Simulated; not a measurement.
Photoconductance decay in a wafer: bulk and surface recombination modes, and iron detection by pair splitting. Which input was changed? Computed by a small Python program. Command: `OMP_NUM_THREADS=1 python calculate.py 3110243 3110244 out.jsonl pcd which`. One thread of a shared host (Intel(R) Xeon(R) Processor @ 2.30GHz), about 0.2 s of CPU time with the checks.

Both faces of the wafer have the same S; injection is low and all coefficients are constant. x runs from -W/2 to W/2.

Inputs (values chosen for the exercise, modelled on p-type silicon):
```
quantity                                   value         unit
thickness W                                  775   micrometre
diffusivity D                                 20       cm^2/s
bulk lifetime tau_b without iron              29  microsecond
surface recombination velocity S             890         cm/s
iron density [Fe]                        1.7e+12       1/cm^3
electron cross section of Fe_i           3.1e-15         cm^2
effective electron cross section of FeB  4.5e-16         cm^2
thermal velocity v_th                    1.1e+07         cm/s
```

Method:
- Even modes cos(a x) obey b tan b = S W/(2 D) with b = a W/2, odd modes sin(a x) obey -b cot b = S W/(2 D); each decays at the rate 1/tau_b + D a^2.
- tau_eff is the decay time of the first mode. The surface time is 1/(D a^2) of that mode; shortcuts for it are W/(2 S), W^2/(pi^2 D) and their sum, whose error is sum/surface time - 1.
- Low-injection rates add: 1/tau = 1/tau_eff + v_th sigma [Fe], with sigma of FeB before and of Fe_i after the pairs are split; [Fe] = C (1/tau_after - 1/tau_before), C = 1/(v_th (sigma_i - sigma_FeB)); a 1 % change needs about [Fe] = 0.01 C/tau_eff. The value for FeB is an effective one that includes re-emission from its level.

Task: One of these inputs alone was changed, within the range given: diffusivity D (10 to 40); bulk lifetime tau_b without iron (14.5 to 58); iron density [Fe] (8.5e+11 to 3.4e+12); electron cross section of Fe_i (1.55e-15 to 6.2e-15). Which one, and to what value?

Results:
```
run     drop of the lifetime (%)  lifetime after splitting (microsecond)  surface time (microsecond)
before                  46.47439                                9.378346                    70.54249
after                   44.02002                                9.808382                    70.54249
```

Result:

Each candidate set to reproduce drop of the lifetime, and what it then gives:
```
candidate                                            range searched  value needed  lifetime after splitting (microsecond)  surface time (microsecond)
diffusivity D (cm^2/s)                                     10 to 40  out of reach                                       -                           -
bulk lifetime tau_b without iron (microsecond)           14.5 to 58         24.74                                  8.8831                      70.542
iron density [Fe] (1/cm^3)                       8.5e+11 to 3.4e+12      1.515e12                                  9.9684                      70.542
electron cross section of Fe_i (cm^2)           1.55e-15 to 6.2e-15     2.850e-15                                  9.8084                      70.542
```

Only electron cross section of Fe_i fits every result: it went from 3.1e-15 to 2.85e-15 cm^2. The next best candidate, iron density [Fe], misses one result by 1.6 %.
